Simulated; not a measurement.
# Changing the bulk lifetime tau_b without iron

Model: photoconductance decay in a wafer: bulk and surface recombination modes, and iron detection by pair splitting. Computed by a small Python program. Command: `OMP_NUM_THREADS=1 python calculate.py 3112094 3112095 out.jsonl pcd sweep`. One thread of a shared host (Intel(R) Xeon(R) Processor @ 2.30GHz), about 0.03 s of CPU time with the checks.

Both faces of the wafer have the same S; injection is low and all coefficients are constant. x runs from -W/2 to W/2.

Inputs (values chosen for the exercise, modelled on p-type silicon): thickness W = 150 micrometre; diffusivity D = 32.7 cm^2/s; surface recombination velocity S = 6300 cm/s; iron density [Fe] = 3.2e+10 1/cm^3; electron cross section of Fe_i = 5.5e-15 cm^2; effective electron cross section of FeB = 4.7e-16 cm^2; thermal velocity v_th = 1.1e+07 cm/s.

Method:
- Even modes cos(a x) obey b tan b = S W/(2 D) with b = a W/2, odd modes sin(a x) obey -b cot b = S W/(2 D); each decays at the rate 1/tau_b + D a^2.
- tau_eff is the decay time of the first mode. The surface time is 1/(D a^2) of that mode; shortcuts for it are W/(2 S), W^2/(pi^2 D) and their sum, whose error is sum/surface time - 1.
- Low-injection rates add: 1/tau = 1/tau_eff + v_th sigma [Fe], with sigma of FeB before and of Fe_i after the pairs are split; [Fe] = C (1/tau_after - 1/tau_before), C = 1/(v_th (sigma_i - sigma_FeB)); a 1 % change needs about [Fe] = 0.01 C/tau_eff. The value for FeB is an effective one that includes re-emission from its level.

One run for each value; columns: (1) bulk lifetime tau_b without iron (microsecond); (2) tau_eff (microsecond); (3) tau_eff/tau_b; (4) drop of the lifetime (%); (5) [Fe] for a 1 % change at this tau_eff (1/cm^3):
```
(1)      (2)        (3)     (4)        (5)
1      0.643  6.434e-01  0.1138  2.809e+11
3.2    1.154  3.605e-01  0.2038  1.567e+11
10     1.528  1.528e-01  0.2698  1.183e+11
32     1.708  5.337e-02  0.3014  1.058e+11
100    1.772  1.772e-02  0.3127  1.020e+11
320    1.794  5.606e-03  0.3165  1.008e+11
1000   1.801  1.801e-03  0.3177  1.004e+11
3200   1.803  5.634e-04  0.3181  1.002e+11
10000  1.804  1.804e-04  0.3182  1.002e+11
```

Describe and explain the trends.

Over the rows, tau_eff (microsecond) rises from 0.643 to 1.80 (exponent d ln y / d ln x 0.50 between the first rows and 3.4e-4 between the last); tau_eff/tau_b falls from 0.643 to 1.80e-4 (exponent d ln y / d ln x -0.50 between the first rows and -1.00 between the last); drop of the lifetime (%) rises from 0.114 to 0.318 (exponent d ln y / d ln x 0.50 between the first rows and 3.4e-4 between the last). At the high end the exponent of tau_eff is 0.00, close to 0: the surfaces set the decay.
